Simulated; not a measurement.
Worked calculation: Schottky barrier with interface states (Cowley-Sze model), image lowering and contact resistance. Computed by a small Python program that keeps every step. Command: `OMP_NUM_THREADS=1 python calculate.py 3025324 3025325 out.jsonl pinning walk`. One thread of a shared host (Intel(R) Xeon(R) Processor @ 2.30GHz), about 0.01 s of CPU time with the checks. Intermediate numbers are printed to about 7 digits and carried at full precision; extremes and crossings named in words are read from the listed rows.

An n-type semiconductor under a metal. The barrier lies between the Schottky-Mott limit phi_M - chi and the Bardeen limit E_g - E_n, E_n being the neutrality level of the interface states; the space-charge term of the full Cowley-Sze expression is left out.

Inputs (values chosen for the exercise, with gap, mass and screening modelled on InP): gap E_g = 1.37 eV; electron affinity chi = 4.26 eV; metal work function phi_M = 4.58 eV; neutrality level E_n above the valence band = 0.244 eV; interface-state density D = 8.7e+12 cm^-2 eV^-1; dipole layer thickness delta = 0.4 nm; dipole layer constant eps_i = 1; dielectric constant eps_s = 12.9; electron mass m_e = 0.0762 m_0; valleys M_c = 1; donor density N = 5.1e+18 cm^-3; temperature T = 300 K; reverse bias V_r = 4.1 V.

Pinning factor from: interface states.

Constants: e = 1.602176634e-19 C; eps_0 = 8.8541878128e-12 F/m; k_B = 8.617333262e-05 eV/K; m_0 = 9.1093837015e-31 kg; k_B = 1.380649e-23 J/K; h = 6.62607015e-34 J s; hbar = 1.054571817e-34 J s.

## Pinning factor and barrier

S = 1/(1 + e^2 D delta/(eps_i eps_0)); for D per eV, e^2 D is the number e x D in SI units, with 1 cm^-2 = 1e4 m^-2. phi_B = S (phi_M - chi) + (1 - S)(E_g - E_n); the hole barrier is E_g - phi_B.

pinning factor S = 0.6136059

Schottky-Mott barrier = 0.32 eV

Bardeen barrier = 1.126 eV

barrier phi_B = 0.6314336 eV

hole barrier = 0.7385664 eV

The contact is partly pinned.

## Depletion layer and image lowering under reverse bias

N_c = 2 M_c (2 pi m_e k_B T/h^2)^(3/2); xi = E_c - E_F solves N = N_c F_1/2(-xi/k_B T) (bisection; full ionisation). F_1/2(eta) = (2/sqrt(pi)) int_0^infinity sqrt(x)/(1 + exp(x - eta)) dx, by the trapezoid rule in t = sqrt(x) with step 0.02 up to t = 12 (for eta < -12 by exp(eta) - exp(2 eta)/2^(3/2)). V_bi = phi_B - xi; W = sqrt(2 eps_s eps_0 (V_bi + V_r - k_B T/e)/(e N)); field at the metal E_m = e N W/(eps_s eps_0); image lowering sqrt(e E_m/(4 pi eps_s eps_0)).

N_c = 5.278426e+17 cm^-3

xi = -0.1376621 eV

built-in voltage V_bi = 0.7690958 V

depletion width W = 36.79697 nm

field E_m = 2632414 V/cm

image lowering = 0.1714187 eV

Caution: the field is near or above breakdown for such a gap, so avalanche or tunnelling current would take over. Caution: the field is near breakdown. Caution: the semiconductor is degenerate: the k_B T/e term in W and the parabolic band are then rough. Caution: E_00 = (e hbar/2) sqrt(N/(m_e eps_s eps_0)) is above 0.3 k_B T, so tunnelling through the barrier adds to the thermionic currents, most of all under reverse bias.

## Thermionic current

A* = 4 pi e m_e M_c k_B^2/h^3 (a simple valley count); J_s = A* T^2 exp(-phi/k_B T). J_0 uses phi_B; the reverse current uses phi_B less the image lowering, times 1 - exp(-V_r/k_B T).

Richardson constant A* = 9.157200 A cm^-2 K^-2

J_0 = 2.034170e-05 A/cm^2

thermionic reverse current = 0.01542036 A/cm^2

Image lowering raises the reverse current by a factor 758.

## Tunnelling scale and contact resistivity

E_00 = (e hbar/2) sqrt(N/(m_e eps_s eps_0)), E_0 = E_00 coth(E_00/k_B T); scaling form of the contact resistivity rho_c = (k_B/(e A* T)) exp(phi_B/E_0), which is the thermionic result when E_00 << k_B T and keeps only the leading exponential of tunnelling when E_00 >> k_B T; image lowering is left out of it.

E_00 = 0.04229023 eV

E_00/k_B T = 1.635859

E_0 = 0.04562587 eV

contact resistivity rho_c = 0.03212580 ohm cm^2

With the usual bounds 0.5 and 5 on E_00/k_B T the regime is thermionic-field emission. Caution: outside the thermionic regime the prefactor of rho_c is only an order-of-magnitude estimate.

## Choosing the metal

The formulas are those given above.

Against work function:
```
phi_M (eV)  Schottky-Mott (eV)  phi_B (eV)  J_0 (A/cm^2)  rho_c (ohm cm^2)
4.26                      0.00    0.435080  4.045643e-02      4.343496e-04
4.46                      0.20    0.557801  3.510446e-04      6.396959e-03
4.65                      0.39    0.674386  3.862055e-06      8.235707e-02
4.85                      0.59    0.797107  3.351145e-08      1.212928e+00
5.04                      0.78    0.913692  3.686798e-10      1.561573e+01
5.24                      0.98    1.036414  3.199073e-12      2.299833e+02
5.43                      1.17    1.152999  3.519494e-14      2.960900e+03
5.63                      1.37    1.275720  3.053902e-16      4.360716e+04
```

A span of 1.37 eV in work function moves the barrier by 0.841 eV (slope S = 0.614) and rho_c by 8.0 decades. The barrier equals its Schottky-Mott value only at phi_M = chi + E_g - E_n = 5.39 eV, where the interface states are neutral.

## Doping the contact

Regimes: thermionic below E_00/k_B T = 0.5, field emission above 5.

Against doping:
```
N (cm^-3)  1e10/sqrt(N)    E_00/k_B T  rho_c (ohm cm^2)                     regime
1.00e+16   1.000000e+02  7.243706e-02      1.217847e+03        thermionic emission
1.00e+17   3.162278e+01  2.290661e-01      8.363503e+02        thermionic emission
1.00e+18   1.000000e+01  7.243706e-01      3.715277e+01  thermionic-field emission
3.00e+18   5.773503e+00  1.254647e+00      4.779873e-01  thermionic-field emission
1.00e+19   3.162278e+00  2.290661e+00      1.079966e-03  thermionic-field emission
3.00e+19   1.825742e+00  3.967541e+00      1.472908e-05  thermionic-field emission
1.00e+20   1.000000e+00  7.243706e+00      9.138574e-07             field emission
3.00e+20   5.773503e-01  1.254647e+01      2.197635e-07             field emission
1.00e+21   3.162278e-01  2.290661e+01      9.111084e-08             field emission
```

Over the thermionic rows rho_c changes by a factor 1.5 only, and then it falls fast, by 10.1 decades in all; in field emission ln rho_c is linear in 1/sqrt(N). It passes below 1e-7 ohm cm^2 at N = 1e21 cm^-3 of those listed.

Checks made by the program: charge in the layer against the field (relative difference below 1e-10).
